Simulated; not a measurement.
# Interface traps by the conductance method, a continuum of levels: sensitivity to the trap density

MOS capacitor on an n-type substrate; psi is the band bending, negative in depletion; only majority carriers are counted. The traps exchange electrons with the conduction band; their admittance lies in parallel with Cd, and that pair in series with Cox and Rs. w = 2 pi f.

At the peak frequency, f = 2.5952e5 Hz. Cox = 3.9 eps0/EOT, LD = sqrt(eps0 eps_r Vt/(q Nd)), u = psi/Vt, Cd = (eps0 eps_r/(sqrt(2) LD)) |exp(u) - 1|/sqrt(exp(u) - u - 1); ns = Nd exp(u); tau = 1/(sn vth ns), Cit = q Dit (Dit per eV). With x = w tau: Gp/w = Cit ln(1 + x^2)/(2 x), Cp = Cd + Cit arctan(x)/x. Z = Rs + 1/(i w Cox) + 1/(Gp + i w Cp); the bridge reads 1/Z = Gm + i w Cm. Ignoring Rs: Gp/w = w Cox^2 Gm/[Gm^2 + w^2 (Cox - Cm)^2].

Parameters, values chosen for the exercise; band and dielectric values close to those of silicon:

| symbol | value | unit | meaning |
|---|---|---|---|
| T | 300 | K | temperature |
| eps_r | 11.7 |  | relative permittivity |
| Nd | 1.4e16 | cm^-3 | donor density |
| EOT | 2.2 | nm | equivalent oxide thickness |
| ps | -0.172 | V | band bending psi |
| sn | 1.9e-15 | cm^2 | capture cross-section for electrons |
| vth | 2.4e7 | cm/s | thermal velocity |
| Rs | 0.025 | ohm cm^2 | series resistance times area |

Constants: q = 1.602176634e-19 C, kB = 1.380649e-23 J/K, Vt = kB T/q, eps0 = 8.8541878128e-14 F/cm where lengths are in cm. Results are converted to the units shown.

Sensitivity to the trap density:

| Dit (cm^-2 eV^-1) | Cit/Cox | Gp/w (nF/cm^2) | Cm (nF/cm^2) | Gm/w (nF/cm^2) |
|---|---|---|---|---|
| 1e11 | 0.01021 | 6.447 | 92.18 | 6.057 |
| 2.6e11 | 0.02654 | 16.76 | 104.8 | 15.04 |
| 6.6e11 | 0.06737 | 42.55 | 135.7 | 36.21 |
| 1.7e12 | 0.1735 | 109.6 | 212.3 | 83.65 |
| 4.3e12 | 0.4389 | 277.2 | 380.1 | 165.6 |
| 1.1e13 | 1.123 | 709.1 | 685.6 | 250.9 |
| 2.8e13 | 2.858 | 1805 | 1050 | 260.0 |
| 7.1e13 | 7.247 | 4577 | 1319 | 203.7 |

Gp/w is proportional to Dit, while the reading Gm/w goes from 6.06 through a maximum of 260 (at Dit = 2.8e13 among the rows listed) to 204 nF/cm^2, as Dit^(0.95) between the first two rows and Dit^(-0.26) between the last two. Once Cit exceeds Cox the oxide limits the signal, and the extraction rests on the small difference Cox - Cm.

Computed by a small program: `OMP_NUM_THREADS=1 python calculate.py 2030040 2030041 out.jsonl`, one thread of a shared Intel Xeon 2.30GHz, about 0.01 s for the whole run.
